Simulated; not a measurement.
Sublimation growth of silicon carbide: vapour species, transport through an inert gas, growth rate and heat balance: one step, computed by a small program. Command: `OMP_NUM_THREADS=1 python calculate.py 3121039 3121040 out.jsonl pvt walk`. One thread of a shared host (Intel(R) Xeon(R) Processor @ 2.30GHz), about 0.01 s of CPU time with the checks.

One-dimensional transport from source to seed; both surfaces are in equilibrium with SiC and carbon. Silicon is in excess in the vapour, so the carbon flux sets the growth. Molar volume of SiC 12.47 cm^3/mol; masses 28.09, 68.18 and 52.11 g/mol for Si, Si2C and SiC2.

Problem. Transport and growth rate. log10(p_i/Pa) = A_i - B_i/T. D = D0 (T_m/273)^n (1e5/p) at the mean temperature T_m. Flux of species i: J_i = (p_source - p_seed)/(R_d + R_i), R_d = k_B T_m L/D, R_i = 2 sqrt(2 pi m_i k_B T_m)/alpha for the two surfaces. Growth rate = (J_Si2C + 2 J_SiC2) V_m/N_A. Excess silicon = (J_Si + 2 J_Si2C + J_SiC2)/(J_Si2C + 2 J_SiC2) - 1.

Inputs (values chosen for the exercise, of the order of those over SiC in contact with graphite):
```
quantity                         value    unit
A(Si)                            12.83       -
B(Si)                            27490       K
A(Si2C)                          14.87       -
B(Si2C)                          34220       K
A(SiC2)                          15.12       -
B(SiC2)                          34120       K
seed temperature T                2400       K
source less seed temperature        31       K
gap L                              1.8      cm
inert gas pressure p              6500      Pa
diffusivity at 273 K and 1e5 Pa   0.12  cm^2/s
temperature exponent of D         1.75       -
sticking coefficient alpha        0.28       -
boule length                       2.7      cm
```

Constants: k_B = 1.380649e-23 J/K; u = 1.6605390666e-27 kg; N_A = 6.02214076e+23 1/mol.

Give: D; R_d/R_i for SiC2; fluxes; growth rate; excess silicon per SiC grown; time for the boule at this rate.

Solution.

D = 83.800 cm^2/s

R_d/R_i for SiC2 = 74.478

fluxes (1/(cm^2 s)): Si 1.3131e+16, Si2C 2.9233e+15, SiC2 5.7123e+15

growth rate = 0.010696 mm/h

excess silicon per SiC grown = 0.72079

time for the boule at this rate = 2524.4 h

Diffusion through the gas limits the rate. These fluxes carry 0.72 silicon atoms per SiC beyond what growth needs; they must escape or react with the walls, and the source is left rich in carbon.
